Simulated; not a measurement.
Short-period [001] superlattice in sp3s* tight binding: one step. Levels of the small cell. The numbers come from values chosen for the exercise (A near a published set for InP, B for GaP; the strain from their mismatch of about 7 % is left out).

H (eV):
```
          sa1       za1       *a1       sc1       zc1       *c1       sa2       za2       *a2       sc2       zc2
sa1  -8.49103         0         0  -2.68150   1.11050         0         0         0         0         0         0
za1         0   0.83297         0  -2.78350   0.94200  -2.23850         0         0         0         0         0
*a1         0         0   8.20047         0   1.72600         0         0         0         0         0         0
sc1  -2.68150  -2.78350         0  -1.47908         0         0  -2.68150   2.78350         0         0         0
zc1   1.11050   0.94200   1.72600         0   4.05692         0  -1.11050   0.94200  -1.72600         0         0
*c1         0  -2.23850         0         0         0   7.05892         0   2.23850         0         0         0
sa2         0         0         0  -2.68150  -1.11050         0  -8.53208         0         0  -2.68150   1.11050
za2         0         0         0   2.78350   0.94200   2.23850         0   0.87492         0  -2.78350   0.94200
*a2         0         0         0         0  -1.72600         0         0         0   8.24692         0   1.72600
sc2         0         0         0         0         0         0  -2.68150  -2.78350         0  -1.47908         0
zc2         0         0         0         0         0         0   1.11050   0.94200   1.72600         0   4.05692
*c2         0         0         0         0         0         0         0  -2.23850         0         0         0
sa3         0         0         0         0         0         0         0         0         0  -2.68150  -1.11050
za3         0         0         0         0         0         0         0         0         0   2.78350   0.94200
*a3         0         0         0         0         0         0         0         0         0         0  -1.72600
sc3  -3.73950   3.16600         0         0         0         0         0         0         0         0         0
zc3  -2.13900   1.07750  -2.32100         0         0         0         0         0         0         0         0
*c3         0   2.54700         0         0         0         0         0         0         0         0         0

          *c2       sa3       za3       *a3       sc3       zc3       *c3
sa1         0         0         0         0  -3.73950  -2.13900         0
za1         0         0         0         0   3.16600   1.07750   2.54700
*a1         0         0         0         0         0  -2.32100         0
sc1         0         0         0         0         0         0         0
zc1         0         0         0         0         0         0         0
*c1         0         0         0         0         0         0         0
sa2         0         0         0         0         0         0         0
za2  -2.23850         0         0         0         0         0         0
*a2         0         0         0         0         0         0         0
sc2         0  -2.68150   2.78350         0         0         0         0
zc2         0  -1.11050   0.94200  -1.72600         0         0         0
*c2   7.05892         0   2.23850         0         0         0         0
sa3         0  -8.49103         0         0  -3.73950   2.13900         0
za3   2.23850         0   0.83297         0  -3.16600   1.07750  -2.54700
*a3         0         0         0   8.20047         0   2.32100         0
sc3         0  -3.73950  -3.16600         0  -2.52897         0         0
zc3         0   2.13900   1.07750   2.32100         0   3.76603         0
*c3         0         0  -2.54700         0         0         0   6.85603
```

Task: Diagonalise (s, pz, s* block of a cell with n = 2, m = 1; px and py are apart). The lowest 6 levels are filled. Give the share of the cation weight of the lowest empty level that lies on the A cations, c1 and c2.

Give: levels; share on A cations.

Result:

levels (eV): -12.490  -10.363  -10.285  -5.321  -5.247  -0.101  1.705  2.534  2.814  3.055  3.071  4.938  7.001  8.216  9.401  9.591  9.997  10.526

share on A cations = 0.818

The lowest empty level is number 7, at 1.705 eV.

A small program; command `OMP_NUM_THREADS=1 python calculate.py 1450397 1450398 out.jsonl`; about 0.3 s on one thread of a shared Intel(R) Xeon(R) Processor @ 2.30GHz.
